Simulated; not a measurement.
# Transient enhanced diffusion after implantation: plus-n interstitials, dissolving clusters and loss to the surface, step by step

A worked calculation. Computed by a small Python program that keeps every step. Command: `OMP_NUM_THREADS=1 python calculate.py 3008404 3008405 out.jsonl ted walk`. One thread of a shared host (Intel(R) Xeon(R) Processor @ 2.30GHz), about 0.01 s of CPU time with the checks. Intermediate numbers are printed to about 6 digits and carried at full precision; extremes and crossings named in words are read from the listed rows.

The implant leaves n Q interstitials in clusters at depth R_p. While clusters last they hold the free interstitials at a supersaturation S = C_I/C_I*; interstitials drain to the surface, and the part f_I of the dopant diffusion that uses interstitials speeds up in proportion to S.

Inputs (values chosen for the exercise, modelled on indium in silicon):

| quantity | value | unit |
|---|---|---|
| dopant prefactor D0 | 0.66 | cm^2/s |
| dopant activation energy E | 3.57 | eV |
| interstitial share f_I of the diffusion | 0.8 | - |
| prefactor of D_I C_I* | 1.1e+26 | 1/(cm s) |
| activation energy of D_I C_I* | 4.93 | eV |
| prefactor S0 of the supersaturation | 0.00014 | - |
| energy E_S of the supersaturation | 1.54 | eV |
| implant dose Q | 8.4e+13 | 1/cm^2 |
| interstitials kept per ion n | 1 | - |
| depth of the damage R_p | 6.2 | nm |
| surface recombination length L_s | 9.4 | nm |
| starting width of the dopant profile sigma_0 | 6.8 | nm |
| anneal (peak) temperature T | 700 | C |
| hold time t | 72 | s |

Anneal: isothermal.

Constants: k_B = 8.617333262e-05 eV/K.

## Rates at the anneal temperature

D* = D0 exp(-E/(k_B T)); D_I C_I* = P0 exp(-E_I/(k_B T)); S = 1 + S0 exp(E_S/(k_B T)); flux to the surface J = D_I C_I* (S - 1)/(R_p + L_s); D/D* = f_I S + (1 - f_I)/S, taking vacancies as depleted to 1/S. 1 nm = 1e-7 cm. Temperatures in kelvin are T(C) + 273.15.

equilibrium diffusivity D* = 2.14349e-19 cm^2/s

D_I C_I* = 3.23416 1/(cm s)

supersaturation S = 13230.0

flux J = 2.74260e+10 1/(cm^2 s)

enhancement D/D* = 10584.0

## Duration and total effect at this temperature

The clusters last tau = n Q/J. If they dissolve fully at this T, the extra budget is (D/D* - 1) D* tau.

duration tau = 3062.78 s

extra budget if complete = 6.94777e-12 cm^2

For f_I S well above 1 this is f_I n Q (R_p + L_s) D*/(D_I C_I*) = 6.95e-12 cm^2, which does not depend on S.

## The anneal

Isothermal: T is constant for the time t. Integrate dN/dt = -J while N > 0 from N = n Q, and d(Dt)/dt = D* (D/D*) while N > 0, D* afterwards; sigma^2 = sigma_0^2 + 2 (Dt).

budget (Dt) with the transient = 1.63344e-13 cm^2

budget without it = 1.54331e-17 cm^2

share of interstitials left = 0.976492

final width sigma = 8.88306 nm

width without the transient = 6.80023 nm

98 % of the interstitials remain and will act in later steps. The budget is 10600 times the equilibrium one. Caution: at doses this high heavy ions amorphise the silicon, boron forms immobile clusters with interstitials, and loops may form; each changes the number of interstitials released. Caution: a constant S is a simplification: real clusters ripen, so S falls during the anneal; extrinsic diffusion, dopant clustering and the effect of the surface on the dopant profile are ignored.

## Complete anneals at different temperatures

Each row is isothermal and lasts just tau = n Q/J; total budget D* (D/D*) tau, equilibrium part D* tau; sigma^2 = sigma_0^2 + 2 (Dt).

Removing all clusters:

| T (C) | S | tau (s) | total budget (cm^2) | equilibrium part (cm^2) | sigma (nm) |
|---|---|---|---|---|---|
| 700 | 13230.0 | 3.06278e+03 | 6.94843e-12 | 6.56505e-16 | 37.8936 |
| 750 | 5393.4 | 4.24782e+02 | 3.14588e-12 | 7.29109e-16 | 25.9888 |
| 800 | 2390.7 | 7.08211e+01 | 1.53364e-12 | 8.01867e-16 | 18.7874 |
| 850 | 1139.6 | 1.38493e+01 | 7.97248e-13 | 8.74449e-16 | 14.3419 |
| 900 | 578.9 | 3.11250e+00 | 4.38400e-13 | 9.46583e-16 | 11.5724 |
| 950 | 311.1 | 7.90301e-01 | 2.53332e-13 | 1.01805e-15 | 9.8441 |
| 1000 | 175.7 | 2.23478e-01 | 1.53004e-13 | 1.08867e-15 | 8.7659 |
| 1050 | 103.8 | 6.95243e-02 | 9.61607e-14 | 1.15830e-15 | 8.0915 |
| 1100 | 63.8 | 2.35487e-02 | 6.26675e-14 | 1.22683e-15 | 7.6664 |

tau falls by a factor 130000 from the first row to the last, with an activation energy near E_I - E_S = 3.39 eV. The total budget goes from 6.95e-12 to 6.27e-14 cm^2: a hotter anneal gives less diffusion, as D*/(D_I C_I*) falls with an energy E_I - E = 1.36 eV. This is why damage is removed hot and fast.

Checks made by the program: budget against direct integration (relative difference below 1e-10).
